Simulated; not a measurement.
Worked calculation: photoconductance decay in a wafer: bulk and surface recombination modes, and iron detection by pair splitting. Computed by a small Python program that keeps every step. Command: `OMP_NUM_THREADS=1 python calculate.py 3114385 3114386 out.jsonl pcd walk`. One thread of a shared host (Intel(R) Xeon(R) Processor @ 2.30GHz), about 0.01 s of CPU time with the checks. Intermediate numbers are printed to about 5 digits and carried at full precision; extremes and crossings named in words are read from the listed rows.

Both faces of the wafer have the same S; injection is low and all coefficients are constant. x runs from -W/2 to W/2.

Inputs (values chosen for the exercise, modelled on p-type silicon):
```
quantity                                   value         unit
thickness W                                  725   micrometre
diffusivity D                               26.4       cm^2/s
bulk lifetime tau_b without iron              48  microsecond
surface recombination velocity S             2.5         cm/s
absorption coefficient alpha                2400         1/cm
iron density [Fe]                        7.7e+11       1/cm^3
electron cross section of Fe_i           7.4e-15         cm^2
effective electron cross section of FeB    3e-16         cm^2
thermal velocity v_th                    1.1e+07         cm/s
boron density N_A                        2.1e+16       1/cm^3
storage temperature T                        293            K
```

Constants: k_B = 8.617333262e-05 eV/K.

## Newton steps for the first mode

h = S W/(2 D). Solve f(b) = b sin b - h cos b = 0 from b = (pi/2) sqrt(h/(h + pi^2/4)), with f'(b) = (1 + h) sin b + b cos b; four steps.

h = 0.0034328

Steps:
```
step         b  residual f(b)
0     0.058549    -8.4531e-07
1     0.058556     5.1962e-11
2     0.058556              0
3     0.058556              0
4     0.058556              0
```

## Decay rates of the even modes

Even modes cos(a x) obey b tan b = S W/(2 D) with b = a W/2, odd modes sin(a x) obey -b cot b = S W/(2 D); each decays at the rate 1/tau_b + D a^2.

The first four even modes: b, surface rate and decay time:
```
n     b_n  surface rate D a^2 (1/s)  decay time (microsecond)
0  0.0586                6.8887e+01                    47.842
1  3.1427                1.9842e+05                     4.561
2  6.2837                7.9327e+05                     1.228
3  9.4251                1.7847e+06                     0.554
```

## Effective lifetime

tau_eff is the decay time of the first mode. The surface time is 1/(D a^2) of that mode; shortcuts for it are W/(2 S), W^2/(pi^2 D) and their sum, whose error is sum/surface time - 1.

tau_eff = 47.842 microsecond

surface time = 14517 microsecond

W/(2 S) = 14500 microsecond

W^2/(pi^2 D) = 20.173 microsecond

error of the sum = 0.024645 %

tau_eff/tau_b = 0.99670

The surfaces are slow against diffusion, so W/(2 S) is the larger part. tau_eff is within 0.33 % of tau_b.

## Weights of the modes

Light from one face makes n(x, 0) proportional to exp(-alpha (x + W/2)). Only even modes carry the thickness average: weight c_n = [sin b/b] int n cos(a x) dx / (int cos^2(a x) dx x mean n), with int exp(-alpha (x + W/2)) cos(a x) dx = [alpha cos b (1 - E) + a sin b (1 + E)]/(alpha^2 + a^2), E = exp(-alpha W), and int cos^2 = W/2 + sin(2 b)/(2 a).

weights c_0 to c_5: 0.99890  0.00069  0.00017  0.00008  0.00004  0.00003

## The decay curve

Mean density = sum_n c_n exp(-t/tau_n) over 60 modes; the local decay time is -1/(d ln n/dt).

Decay:
```
t / (W^2/(pi^2 D))  t (microsecond)  mean density/start  local decay time (microsecond)
0.02                          0.403             0.99132                          47.032
0.05                          1.009             0.97870                          47.381
0.10                          2.017             0.95813                          47.560
0.20                          4.035             0.91840                          47.688
0.50                         10.087             0.80909                          47.799
1.00                         20.173             0.65524                          47.836
2.00                         40.346             0.42980                          47.842
```

The local decay time goes from 47.0 to 47.8 microsecond against tau_eff = 47.8. Higher modes matter little here.

## Iron from pair splitting

Low-injection rates add: 1/tau = 1/tau_eff + v_th sigma [Fe], with sigma of FeB before and of Fe_i after the pairs are split; [Fe] = C (1/tau_after - 1/tau_before), C = 1/(v_th (sigma_i - sigma_FeB)); a 1 % change needs about [Fe] = 0.01 C/tau_eff. The value for FeB is an effective one that includes re-emission from its level.

lifetime with pairs = 42.656 microsecond

lifetime after splitting = 11.965 microsecond

factor C = 1.2804e+13 microsecond/cm^3

drop of the lifetime = 71.951 %

[Fe] for a 1 % change at this tau_eff = 2.6763e+09 1/cm^3

The other recombination paths cancel in the difference of rates, but they set how large the change is: 72 % is easy to see.

## Pairs form again

Association time tau_a = 5.7e5 (T/N_A) exp(0.66 eV/(k_B T)) s with T in K and N_A in 1/cm^3 (an empirical form); the unpaired share is exp(-t/tau_a).

tau_a = 29.838 min

time until 5 % have paired = 91.830 s

time until 99 % have paired = 2.2902 h

Checks made by the program: Newton steps against bracketing (relative difference below 1e-10); sum of 400 weights (relative difference 3e-09).
